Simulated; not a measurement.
Worked calculation: speciation in dilute and buffered hydrofluoric acid, oxide etch rate and bath loading. Computed by a small Python program that keeps every step. Command: `OMP_NUM_THREADS=1 python calculate.py 3121002 3121003 out.jsonl hfetch walk`. One thread of a shared host (Intel(R) Xeon(R) Processor @ 2.30GHz), about 0.01 s of CPU time with the checks. Intermediate numbers are printed to about 7 digits and carried at full precision; extremes and crossings named in words are read from the listed rows.

Concentrations stand for activities, NH4+ and Cl- are spectators, and water ionisation is neglected. H, F and HF2 denote the ions H+, F- and HF2-. The base temperature is 298 K.

Inputs (values chosen for the exercise, of the order of those for thermal oxide at room temperature):

| quantity | value | unit |
|---|---|---|
| HF added | 0.14 | mol/L |
| NH4F added | 0 | mol/L |
| HCl added | 0 | mol/L |
| K1 = [H][F]/[HF] | 0.000634 | mol/L |
| K2 = [HF2]/([HF][F]) | 3.93 | L/mol |
| K3 = [H2F2]/[HF]^2 | 0 | L/mol |
| rate constant of neutral HF k_a | 11 | nm L/(min mol) |
| rate constant of HF2 k_b | 50 | nm L/(min mol) |
| activation energy | 0.37 | eV |
| temperature error | 2.8 | K |
| oxide removed per wafer | 25 | nm |
| wafer diameter | 15 | cm |
| bath volume | 40 | L |
| wafers processed | 2000 | - |

Constants: k_B = 8.617333262e-05 eV/K.

## One trial

Fluoride balance: [HF] + [F] + 2 [HF2] + 2 [H2F2] = HF added + NH4F added. Acid balance: [H] + [HF] + [HF2] + 2 [H2F2] = HF added + HCl added. For a trial [H], [HF] = [H][F]/K1, and the fluoride balance is a quadratic in [F]. Take pH = 3. The residual is the left side of the acid balance less the right.

[F] = 0.04470651 mol/L

[HF] = 0.07051500 mol/L

[HF2] = 0.01238924 mol/L

[H2F2] = 0 mol/L

residual = -0.05609575 mol/L

The residual is negative, so the pH lies below 3.

## Bisection in pH

Ten halvings of the interval from -1 to 7; a positive residual moves the lower end up.

Steps:

| step | low | high | trial pH | residual (mol/L) |
|---|---|---|---|---|
| 1 | -1.000000 | 7.00000 | 3.000000 | -5.609575e-02 |
| 2 | -1.000000 | 3.00000 | 1.000000 | 9.864829e-02 |
| 3 | 1.000000 | 3.00000 | 2.000000 | -1.742969e-03 |
| 4 | 1.000000 | 2.00000 | 1.500000 | 2.750268e-02 |
| 5 | 1.500000 | 2.00000 | 1.750000 | 1.073909e-02 |
| 6 | 1.750000 | 2.00000 | 1.875000 | 4.205757e-03 |
| 7 | 1.875000 | 2.00000 | 1.937500 | 1.182927e-03 |
| 8 | 1.937500 | 2.00000 | 1.968750 | -2.893652e-04 |
| 9 | 1.937500 | 1.96875 | 1.953125 | 4.441109e-04 |
| 10 | 1.953125 | 1.96875 | 1.960938 | 7.674789e-05 |

## Equilibrium

The root is refined to 1e-13 in pH = -log10 [H].

pH = 1.962573

[F] = 0.007299699 mol/L

[HF] = 0.1254997 mol/L

[HF2] = 0.003600312 mol/L

[H2F2] = 0 mol/L

The largest share of the fluorine, 90 %, is in HF.

## Etch rate

Rate = k_a ([HF] + 2 [H2F2]) + k_b [HF2], an empirical two-term form. Time = oxide/rate; a temperature error changes the rate by exp((E_a/k_B)(1/298 - 1/(298 + error))) - 1.

etch rate = 1.560512 nm/min

share of HF2 in the rate = 11.53567 %

etch time = 961.2230 s

rate change from the temperature error = 14.35298 %

## Trading HF for NH4F at fixed fluoride

Total fluoride is held at HF + NH4F added, without HCl; x is the share added as HF.

Against x:

| x | pH | [F] (mol/L) | [HF] (mol/L) | [HF2] (mol/L) | rate (nm/min) |
|---|---|---|---|---|---|
| 0.05 | 4.650304 | 0.1306551 | 0.0046103 | 0.00236729 | 0.169078 |
| 0.15 | 4.088354 | 0.1126620 | 0.0144989 | 0.00641954 | 0.480465 |
| 0.30 | 3.647566 | 0.0875327 | 0.0310824 | 0.01069246 | 0.876529 |
| 0.40 | 3.418976 | 0.0721008 | 0.0433386 | 0.01228027 | 1.090739 |
| 0.50 | 3.207338 | 0.0577812 | 0.0565404 | 0.01283920 | 1.263905 |
| 0.60 | 2.998556 | 0.0446206 | 0.0706139 | 0.01238277 | 1.395891 |
| 0.75 | 2.664862 | 0.0272242 | 0.0928974 | 0.00993920 | 1.518831 |
| 0.90 | 2.265805 | 0.0133932 | 0.1145483 | 0.00602927 | 1.561495 |
| 1.00 | 1.962573 | 0.0072997 | 0.1254997 | 0.00360031 | 1.560512 |

[HF2] is largest at x = 0.5 and the rate at x = 0.9 among these rows; HF2 needs both HF and F. At its best the mixture etches 1.00 times as fast as HF alone.

## Bath loading

Loading: SiO2 + 6 HF -> 2 H + SiF6(2-) + 2 H2O. With y mol/L of oxide dissolved, 6 y of fluoride is bound and 4 y of acid is used up: the balances use fluoride - 6 y and acid - 4 y. y = wafers x area x thickness x 0.03745 mol/cm^3/volume, one face of each wafer.

oxide dissolved y = 0.8272452 mmol/L

pH after loading = 1.937321

rate after loading = 1.501578 nm/min

change of the rate = -3.776591 %

Checks made by the program: charge balance [H] + [NH4] = [F] + [HF2] + [Cl] (relative difference below 1e-10).
